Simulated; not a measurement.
Changing the starting radius r0: diffusion-limited precipitation (Ham) of oxygen in silicon, with curvature and internal gettering. Computed by a small Python program. Command: `OMP_NUM_THREADS=1 python calculate.py 3029412 3029413 out.jsonl oxyprecip sweep`. One thread of a shared host (Intel(R) Xeon(R) Processor @ 2.30GHz), about 0.02 s of CPU time with the checks.

N equal spheres grow from a supersaturated solution; each draws the steady flux of an isolated sphere, and the matrix concentration C falls as they grow.

Inputs (values chosen for the exercise, modelled on interstitial oxygen and iron in Czochralski silicon):
```
quantity                                 value    unit
oxygen concentration C0                7.7e+17  1/cm^3
solubility prefactor                   8.6e+22  1/cm^3
solubility energy                         1.53      eV
diffusion prefactor                       0.14  cm^2/s
diffusion energy                          2.54      eV
oxygen density in the precipitate C_p  4.6e+22  1/cm^3
interface energy gamma                    0.37   J/m^2
precipitate density N                  5.4e+09  1/cm^3
temperature T                              925       C
time t                                      53       h
```

Constants: k_B = 8.617333262e-05 eV/K; k_B = 1.380649e-23 J/K.

Method:
- C* and D are prefactor x exp(-energy/(k_B T)); S = C0/C*; capillary length l = 2 gamma/(C_p k_B T); critical radius r_c = l/ln S (strain ignored).
- Temperatures in kelvin are T(C) + 273.15.
- dr/dt = D (C - C* exp(l/r))/(C_p r), C = C0 - (4 pi/3) N C_p (r^3 - r0^3), integrated adaptively (tolerance 1e-10); oxygen precipitated = C0 - C, its share of the excess = (C0 - C)/(C0 - C*).

One run for each value:
```
starting radius r0 (nm)  radius r (nm)  oxygen precipitated (1/cm^3)  critical radius r_c (nm)
0.40                             41.23                     7.294e+16                    0.3044
0.61                             41.24                     7.295e+16                    0.3044
0.94                             41.24                     7.299e+16                    0.3044
1.40                             41.25                     7.305e+16                    0.3044
2.20                             41.29                     7.322e+16                    0.3044
3.40                             41.36                     7.359e+16                    0.3044
5.10                             41.52                     7.435e+16                    0.3044
7.80                             41.91                     7.610e+16                    0.3044
12.00                            42.83                     7.992e+16                    0.3044
```

Describe and explain the trends.

Over the rows, radius r (nm) rises from 41.2 to 42.8; oxygen precipitated (1/cm^3) rises from 7.29e16 to 7.99e16 (exponent d ln y / d ln x 5.4e-4 between the first rows and 0.11 between the last). Before depletion r^2 grows by nearly the same amount for every seed well above r_c, so the start matters only while r0 is comparable with r; seeds near r_c lag.

Caution (all rows): a critical radius of a few angstrom is a cluster of a few atoms, where a continuum interface energy is only a guide.
